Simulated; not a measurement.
Silicon, its oxide and volatile SiO: active and passive oxidation, oxide removal in vacuum and hydrogen. Which input was changed? Computed by a small Python program. Command: `OMP_NUM_THREADS=1 python calculate.py 3018022 3018023 out.jsonl sioeq which`. One thread of a shared host (Intel(R) Xeon(R) Processor @ 2.30GHz), about 0.04 s of CPU time with the checks.

Ideal gases, pure solids, standard pressure 1e5 Pa; N_Si = 49.9 atoms/nm^3, N_ox = 22.1 SiO2/nm^3, masses SiO 44.085 u and O2 31.998 u.

Inputs (values chosen for the exercise, modelled on the Si-O-H system): dH of Si + SiO2 -> 2 SiO(g) = 683.7 kJ/mol; dS of Si + SiO2 -> 2 SiO(g) = 339 J/(mol K); temperature T = 1510 K; total pressure p = 10000 Pa; oxidant fraction y = 0.41 ppm; gas diffusivity of the oxidant at 273 K and 1e5 Pa = 0.79 cm^2/s; diffusivity ratio D(SiO)/D(oxidant) = 0.78; boundary layer delta = 0.31 cm; oxide thickness d = 0.96 nm; evaporation coefficient alpha of SiO = 0.021.

Ambient: H2O in hydrogen.

Constants: R = 8.314462618 J/(mol K); u = 1.6605390666e-27 kg; k_B = 1.380649e-23 J/K.

Method:
- At the Si/SiO2 contact p_eq(SiO) = 1e5 Pa x exp[-(dH - T dS)/(2 R T)]. Free evaporation: flux = alpha p_eq/sqrt(2 pi M k_B T); two SiO remove one SiO2, so the oxide thins at flux/(2 N_ox).
- Wagner's model: across one boundary layer the oxidant flows in and SiO out, Si + H2O -> SiO + H2, so p_SiO(surface) = p_ox/ratio of diffusivities. Oxide forms when this reaches p_eq: p_c = [D(SiO)/D(ox)] p_eq. D = D0 (T/273)^1.75 (1e5/p); etch rate when active = D p_ox/(delta k_B T N_Si). The oxidant pressure at the surface is taken as zero.
- p_ox = y p.

Problem. One of these inputs alone was changed, within the range given: dH of Si + SiO2 -> 2 SiO(g) (600 to 780); dS of Si + SiO2 -> 2 SiO(g) (280 to 390); diffusivity ratio D(SiO)/D(oxidant) (0.39 to 1.56); oxide thickness d (0.48 to 1.92). Which one, and to what value?

Results:
```
run         p_ox/p_c  p_eq(SiO) (Pa)  etch rate at min(p_ox, p_c) (nm/min)
before  4.923772e-05        106.7558                              1.202167
after   3.657659e-05        106.7558                              1.202167
```

Solution.

Each candidate set to reproduce p_ox/p_c, and what it then gives:
```
candidate                                range searched  value needed  p_eq(SiO) (Pa)  etch rate at min(p_ox, p_c) (nm/min)
dH of Si + SiO2 -> 2 SiO(g) (kJ/mol)         600 to 780         676.2          143.71                                1.2022
dS of Si + SiO2 -> 2 SiO(g) (J/(mol K))      280 to 390         343.9          143.71                                1.2022
diffusivity ratio D(SiO)/D(oxidant)        0.39 to 1.56         1.050          106.76                                1.2022
oxide thickness d (nm)                     0.48 to 1.92     no effect               -                                     -
```

Only diffusivity ratio D(SiO)/D(oxidant) fits every result: it went from 0.78 to 1.05. The next best candidate, dS of Si + SiO2 -> 2 SiO(g), misses one result by 35 %.
